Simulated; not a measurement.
Worked calculation: scattering rates of a carrier in a spherical band by Fermi's golden rule. Computed by a small Python program that keeps every step. Command: `OMP_NUM_THREADS=1 python calculate.py 3010733 3010734 out.jsonl scatter walk`. One thread of a shared host (Intel(R) Xeon(R) Processor @ 2.30GHz), about 0.01 s of CPU time with the checks. Intermediate numbers are printed to about 5 digits and carried at full precision; extremes and crossings named in words are read from the listed rows.

For isotropic or elastic processes the rate listed is the momentum relaxation rate; for polar optical scattering the out-scattering rate W and the momentum rate W (1 - (k'/k) <cos>) differ. Transfer to upper valleys is left out, so total rates above their minima (about 0.3 eV in GaAs) are too low.

Inputs (values chosen for the exercise, modelled on Ga2O3): effective mass m = 0.283 m_0; non-parabolicity alpha = 0.14 1/eV; static permittivity eps_s = 10.2; high-frequency permittivity eps_inf = 3.6; density rho = 5880 kg/m^3; sound velocity v_l = 6900 m/s; acoustic deformation potential D_A = 7 eV; optical phonon energy hbar w = 43.1 meV; ionised impurity density N_I = 9.6e+15 1/cm^3; temperature T = 200 K; carrier energy E = 130 meV.

Crystal: polar. Band: Kane. Impurity formula: Brooks-Herring. Further scattering: none.

Constants: m_0 = 9.1093837015e-31 kg; e = 1.602176634e-19 C; hbar = 1.054571817e-34 J s; k_B = 8.617333262e-05 eV/K; eps_0 = 8.8541878128e-12 F/m; k_B = 1.380649e-23 J/K; hbar = 6.582119569e-16 eV s.

## The band at energy E

Kane band: hbar^2 k^2/(2 m) = E (1 + alpha E), speed v = hbar k/(m (1 + 2 alpha E)), states per spin, volume and energy g(E) = m k (1 + 2 alpha E)/(2 pi^2 hbar^2); overlap factors are set to 1. Masses are multiplied by m_0 and all formulas are in SI units.

wave number k = 0.99156 1/nm

speed v = 3.9138e+05 m/s

g(E) = 1.9335e+20 1/(eV cm^3)

Non-parabolicity raises g(E) by a factor 1.046 and changes the speed by a factor 0.974 against a parabolic band at the same E.

## Phonon occupation and screening length

Phonon occupation N_q = 1/(exp(hbar w/(k_B T)) - 1). Debye screening by free carriers of density N_I: L_s = sqrt(eps_s eps_0 k_B T/(e^2 N_I)).

N_q = 0.089350

screening length L_s = 31.812 nm

Above the threshold emission is favoured over absorption by (N_q + 1)/N_q = exp(hbar w/k_B T) = 12.2, apart from the density of final states.

## Acoustic phonons

Acoustic deformation potential (elastic, equipartition, absorption and emission together): 1/tau = 2 pi k_B T D_A^2 g(E)/(hbar rho v_l^2).

acoustic rate = 8.9207e+11 1/s

## Polar optical phonons

Polar optical, unscreened: W = e^2 w (1/eps_inf - 1/eps_s) m (1 + 2 alpha E') ln|(k + k')/(k - k')| / (4 pi eps_0 hbar^2 k), times N_q for absorption (E' = E + hbar w) and N_q + 1 for emission (E' = E - hbar w > 0), with alpha = 0 for a parabolic band; mean cosine of the angle <cos> = (k^2 + k'^2)/(2 k k') - 1/ln|(k + k')/(k - k')|. Momentum rate of a polar process: W (1 - (k'/k) <cos>).

Polar optical processes at E:
```
process                W (1/s)    <cos>  momentum rate (1/s)
optical absorption  1.5570e+13  0.62876           4.2398e+12
optical emission    1.6181e+14  0.58322           8.4884e+13
```

The 1/q^2 coupling favours forward scattering: for absorption <cos> = 0.63 and the momentum rate is 0.27 times W.

## Ionised impurities

Singly charged impurities, momentum relaxation: 1/tau = N_I e^4 m (1 + 2 alpha E) Phi/(8 pi (eps_s eps_0)^2 hbar^3 k^3), with alpha = 0 for a parabolic band. Brooks-Herring: Phi = ln(1 + b) - b/(1 + b), b = 4 k^2 L_s^2.

b = 3979.9

ionised-impurity rate = 5.2564e+10 1/s

## All rates at E

Rates add: 1/tau_m is the sum, and the mean free path is v tau_m.

Momentum relaxation rates:
```
process             rate (1/s)  share (%)
acoustic            8.9207e+11    0.99044
optical absorption  4.2398e+12     4.7073
optical emission    8.4884e+13     94.244
ionised impurity    5.2564e+10   0.058360
```

momentum relaxation time tau_m = 11.103 fs

mean free path = 4.3453 nm

The largest rate is optical emission (94 %), then optical absorption (5 %).

## Rates against energy

The formulas are those given above.

Momentum relaxation rates (1e12/s) and the total time:
```
E (meV)  acoustic  optical absorption  optical emission  ionised impurity  tau_m (fs)
4.3        0.1554              6.5011              0.00        4.6096e+00       88.76
11.0       0.2491              6.2468              0.00        1.3977e+00      126.68
22.0       0.3536              5.8977              0.00        5.6567e-01      146.69
39.0       0.4736              5.4735              0.00        2.6496e-01      160.98
47.0       0.5214              5.3083             64.65        2.0657e-01       14.15
65.0       0.6169              4.9935            100.61        1.3379e-01        9.40
95.0       0.7536              4.5900             96.10        8.0287e-02        9.85
150.0      0.9647              4.0783             79.41        4.3313e-02       11.83
260.0      1.3175              3.4700             60.25        2.0558e-02       15.37
430.0      1.7897              2.9629             46.85        1.0398e-02       19.37
```

The largest rate is optical absorption from 4.30 to 39.0, optical emission from 47.0 to 430 meV. Crossing hbar w = 43.1 meV opens emission: tau_m goes from 161 to 14.1 fs between the two rows around it. The impurity rate goes between the last rows as E^-1.35; the acoustic rate follows g(E) and grows by a factor 11.5 over the table (10.0 for a parabolic band). At 4.3, 47, 65, 95 meV hbar/tau exceeds E/2, so the golden rule loses its meaning there.

Checks made by the program: mean cosine against numerical integration over the angle (relative difference below 1e-10); Brooks-Herring rate against the angular integral of the screened Coulomb matrix element (relative difference below 1e-10).
